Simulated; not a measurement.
Inside a calculation. Model: sublimation growth of silicon carbide: vapour species, transport through an inert gas, growth rate and heat balance. Computed by a small Python program that keeps every step. Command: `OMP_NUM_THREADS=1 python calculate.py 3120786 3120787 out.jsonl pvt walk`. One thread of a shared host (Intel(R) Xeon(R) Processor @ 2.30GHz), about 0.01 s of CPU time with the checks. Intermediate numbers are printed to about 7 digits and carried at full precision; extremes and crossings named in words are read from the listed rows.

One-dimensional transport from source to seed; both surfaces are in equilibrium with SiC and carbon. Silicon is in excess in the vapour, so the carbon flux sets the growth. Molar volume of SiC 12.47 cm^3/mol; masses 28.09, 68.18 and 52.11 g/mol for Si, Si2C and SiC2.

Inputs (values chosen for the exercise, of the order of those over SiC in contact with graphite): A(Si) = 12.79; B(Si) = 27490 K; A(Si2C) = 14.87; B(Si2C) = 34130 K; A(SiC2) = 15.11; B(SiC2) = 34040 K; seed temperature T = 2470 K; source less seed temperature = 74 K; gap L = 5.2 cm; inert gas pressure p = 8700 Pa; diffusivity at 273 K and 1e5 Pa = 0.16 cm^2/s; temperature exponent of D = 1.75; sticking coefficient alpha = 1; thermal conductivity of the crystal = 0.18 W/(cm K); heat released per mole of SiC = 580 kJ/mol; boule length = 2.3 cm.

Constants: k_B = 1.380649e-23 J/K; u = 1.6605390666e-27 kg; N_A = 6.02214076e+23 1/mol.

## Vapour at seed and source

log10(p_i/Pa) = A_i - B_i/T. Si/C = (p_Si + 2 p_Si2C + p_SiC2)/(p_Si2C + 2 p_SiC2); the carbon carried is p_Si2C + 2 p_SiC2.

pressures at the seed (Pa): Si 45.75571, Si2C 11.27681, SiC2 21.31196

pressures at the source (Pa): Si 96.42339, Si2C 28.45244, SiC2 53.64100

Si/C in the vapour at the seed = 1.662710

total at the source = 178.5168 Pa

ratio of carbon carried, source over seed = 2.518230

Si is the main species at the seed.

## Transport and growth rate

D = D0 (T_m/273)^n (1e5/p) at the mean temperature T_m. Flux of species i: J_i = (p_source - p_seed)/(R_d + R_i), R_d = k_B T_m L/D, R_i = 2 sqrt(2 pi m_i k_B T_m)/alpha for the two surfaces. Growth rate = (J_Si2C + 2 J_SiC2) V_m/N_A. Excess silicon = (J_Si + 2 J_Si2C + J_SiC2)/(J_Si2C + 2 J_SiC2) - 1.

D = 89.09148 cm^2/s

R_d/R_i for SiC2 = 736.3443

fluxes (1/(cm^2 s)): Si 2.505494e+16, Si2C 8.488555e+15, SiC2 1.598080e+16

growth rate = 0.03015354 mm/h

excess silicon per SiC grown = 0.4341811

time for the boule at this rate = 762.7629 h

Diffusion through the gas limits the rate. These fluxes carry 0.43 silicon atoms per SiC beyond what growth needs; they must escape or react with the walls, and the source is left rich in carbon.

## Self-heating of the growth face

The heat of growth q = rate x heat/V_m must flow back through the boule and raises its face by q h/k. With the back of the boule held at T, the face sits at T + x where x = q(T + x, dT - x) h/k; other heat flows are left out.

heat of growth at the first rate = 0.03895806 W/cm^2

rise of the face x = 0.4957385 K

rate with self-heating = 0.03002882 mm/h

loss of rate = 0.4136154 %

## Pressure as the throttle

The formulas are those given above.

Against the inert gas pressure:
```
p (Pa)    D (cm^2/s)  R_d/R_i for SiC2   rate (mm/h)
10      7.750959e+04      8.463728e-01  1.185955e+01
30      2.583653e+04      2.539118e+00  6.230982e+00
100     7.750959e+03      8.463728e+00  2.342056e+00
300     2.583653e+03      2.539118e+01  8.415368e-01
1000    7.750959e+02      8.463728e+01  2.595438e-01
3000    2.583653e+02      2.539118e+02  8.721375e-02
10000   7.750959e+01      8.463728e+02  2.623834e-02
30000   2.583653e+01      2.539118e+03  8.753209e-03
80000   9.688699e+00      6.770982e+03  3.283285e-03
```

The exponent d ln(rate)/d ln p is -0.59 between the first rows and -1.00 between the last; R_d equals R_i at p = 12 Pa. At 8e4 Pa the rate is 0.013 of that at 1000 Pa, which is why a high pressure can hold growth back during heat-up. Rows with p below a few times 180 Pa, the vapour pressure of the source, are outside the dilute model.

Checks made by the program: small-dT limit of the rate against the derivative of the pressures (relative difference 6e-06).
